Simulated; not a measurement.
# Changing the pressure p

Model: gas equilibrium in the Si-H-Cl system over solid silicon: deposition, etching and selectivity. Computed by a small Python program. Command: `OMP_NUM_THREADS=1 python calculate.py 3010937 3010938 out.jsonl sicl sweep`. One thread of a shared host (Intel(R) Xeon(R) Processor @ 2.30GHz), about 0.4 s of CPU time with the checks.

Ideal gas over pure silicon; species H2, HCl, SiCl4, SiHCl3, SiH2Cl2, SiCl2; Cl2 and SiH4 are negligible. Pressures in bar.

Inputs (values chosen for the exercise, modelled on the Si-H-Cl system):
```
quantity                        value  unit
temperature T                    1420     K
source per H2 in the feed y_s  0.0049     -
HCl per H2 in the feed y_h     0.0017     -
start: log10 p(HCl)/bar            -2     -
largest number of steps            60     -
```

Silicon source: SiCl4.

dH of formation from Si, H2, Cl2 (kJ/mol): HCl -94.22, SiCl4 -660.2, SiHCl3 -496.1, SiH2Cl2 -323.5, SiCl2 -171.7

dS of formation (J/(mol K)): HCl 5.87, SiCl4 -128, SiHCl3 -105, SiH2Cl2 -92.2, SiCl2 35.2

Constants: R = 8.314462618 J/(mol K).

Method:
- Per H2: Cl = 4 y_s + y_h, H = 2 + y_h, Si = y_s. Cl/H is conserved; Si/Cl is not.
- K_i = exp[-(dH_i - T dS_i)/(R T)]. Eliminating Cl2 with HCl, a species SiH_a Cl_c has p = K_i K_HCl^(-c) p(HCl)^c p(H2)^((a - c)/2) =: Q_i p(HCl)^c p(H2)^((a - c)/2).
- Two unknowns: for a trial p(HCl), p(H2) follows from the sum of pressures = p; the residual is r = log10[(sum c p)/(2 p(H2) + sum a p)] - log10(Cl/H), the sums running over all species with c chlorine and a hydrogen atoms, HCl included.
- Newton steps in log10 p(HCl) with a backward difference of 1e-6; where no p(H2) fits (a dash) the trial is lowered by 0.5 and later steps stay below it, by halving; the larger root for p(H2) is taken; stop at |r| < 1e-10.
- (Si/Cl) in equilibrium = sum of silicon species/(sum c p). Yield = 1 - (Si/Cl)eq/(Si/Cl)feed: positive for deposition, negative for etching. The feed is at the boundary when y_s/(Cl per H2) equals the equilibrium ratio.

One run for each value:
```
pressure p (bar)  equilibrium yield  Si/Cl in equilibrium  share of chlorine as HCl
0.003                       0.71339              0.065935                   0.86809
0.008                       0.71316              0.065988                   0.86793
0.022                       0.71252              0.066135                   0.86747
0.058                       0.71088              0.066512                   0.86629
0.16                        0.70630              0.067565                   0.86301
0.42                        0.69500              0.070165                   0.85494
1.1                         0.66769              0.076446                   0.83562
3                           0.60427              0.091035                   0.79168
```

What does the table show, and why?

Over the rows, equilibrium yield falls from 0.713 to 0.604; Si/Cl in equilibrium rises from 0.0659 to 0.0910 (exponent d ln y / d ln x 8.1e-4 between the first rows and 0.17 between the last); share of chlorine as HCl falls from 0.868 to 0.792 (exponent d ln y / d ln x -1.9e-4 between the first rows and -0.054 between the last). Deposition from the tetra- and trichloride makes more gas molecules than it uses, so low pressure favours it; 2 HCl + Si = SiCl2 + H2 keeps the number and does not respond.
